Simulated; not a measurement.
Changing the doping N: MOS capacitor with interface traps: C-V stretch-out, conductance peak and subthreshold swing. Computed by a small Python program. Command: `OMP_NUM_THREADS=1 python calculate.py 3007985 3007986 out.jsonl mostraps sweep`. One thread of a shared host (Intel(R) Xeon(R) Processor @ 2.30GHz), about 0.01 s of CPU time with the checks.

Energies at the interface are counted from the valence band. psi > 0 means bending towards depletion, so the surface potential is +psi. Boltzmann statistics, full ionisation, no quantum confinement. Traps are neutral when filled up to E_n, with a sharp (zero-temperature) occupation.

Inputs (values chosen for the exercise, modelled on silicon, with an insulator like SiO2): gap E_g = 1.15 eV; electron mass m_e = 0.325 m_0; valleys M_c = 6; hole mass m_h = 0.781 m_0; dielectric constant eps_s = 12.1; insulator constant eps_ox = 3.76; insulator thickness t_ox = 37 nm; work-function difference phi_ms = 0.23 V; fixed charge N_f = -3.6e+10 cm^-2; trap density D_0 = 1.4e+12 cm^-2 eV^-1; neutrality level E_n = 0.758 eV; band bending towards depletion psi = 0.52 V; temperature T = 200 K.

Substrate: p-type. Trap spectrum: flat.

Constants: m_0 = 9.1093837015e-31 kg; k_B = 1.380649e-23 J/K; h = 6.62607015e-34 J s; k_B = 8.617333262e-05 eV/K; eps_0 = 8.8541878128e-12 F/m; e = 1.602176634e-19 C.

Method:
- N_c = 2 M_c (2 pi m_e k_B T/h^2)^(3/2) and N_v = 2 (2 pi m_h k_B T/h^2)^(3/2), masses in units of m_0.
- n_i = sqrt(N_c N_v) exp(-E_g/2 k_B T); E_F = k_B T ln(N_v/N); phi_B = (k_B T/e) ln(N/n_i); L_D = sqrt(eps_s eps_0 k_B T/(e^2 N)); C_ox = eps_ox eps_0/t_ox.
- With u = psi/k_B T and r = (n_i/N)^2: F = sqrt(exp(-u) + u - 1 + r (exp(u) - u - 1)); Q_s = -sign(u) sqrt(2) eps_s eps_0 (k_B T/e) F/L_D; C_s = (eps_s eps_0/(sqrt(2) L_D)) |1 - exp(-u) + r (exp(u) - 1)|/F; at high frequency, below strong inversion, the terms in r are dropped.
- D(E) = D_0.
- E_F at the interface is E_s = E_F + psi; Q_it = -e int from E_n to E_s of D(E) dE; C_it = e D(E_s) (per volt); V_G = phi_ms + psi - (Q_s + Q_it + e N_f)/C_ox.
- C_LF = [1/C_ox + 1/(C_s + C_it)]^-1; C_HF = [1/C_ox + 1/C_s(HF)]^-1; high-low estimate D = [(1/C_LF - 1/C_ox)^-1 - (1/C_HF - 1/C_ox)^-1]/e; stretch-out |dV_G/d psi| = 1 + (C_s + C_it)/C_ox; swing factor at this bending (the subthreshold swing when psi lies between phi_B and 2 phi_B) S = ln(10) (k_B T/e)(1 + (C_s(HF) + C_it)/C_ox).

One run for each value:
```
doping N (cm^-3)  swing factor S (mV/decade)  C_HF (microF/cm^2)  gate voltage V_G (V)  Debye length L_D (nm)
1.00e+14                               140.4             0.00395                 0.759                  339.5
4.00e+14                               142.3             0.00757                 0.746                  169.7
2.00e+15                               146.8             0.01533                 0.791                   75.9
8.00e+15                               154.9             0.02620                 0.938                   38.0
4.00e+16                               175.1             0.04307                 1.379                   17.0
2.00e+17                               220.1             0.06051                 2.451                    7.6
7.00e+17                               291.1             0.07139                 4.196                    4.1
```

Describe the trends.

Over the rows, swing factor S (mV/decade) rises from 140 to 291 (exponent d ln y / d ln x 0.0093 between the first rows and 0.22 between the last); C_HF (microF/cm^2) rises from 0.00395 to 0.0714 (exponent d ln y / d ln x 0.47 between the first rows and 0.13 between the last); gate voltage V_G (V) goes from 0.759 through a minimum among these rows, 0.746 at 4.00e14, to 4.20.  Left out: 3.00e18 (the substrate is degenerate or intrinsic).

Caution (all rows): traps deeper than about 24 k_B T and minority carriers reach equilibrium slowly or not at all, so the charges here are limits for very slow sweeps. Caution (rows 7.00e17): the bulk E_F lies within 3 k_B T of the majority band, where the dopants may be only partly ionised.

Extremes, crossings and ranges named in words are read from the listed rows.
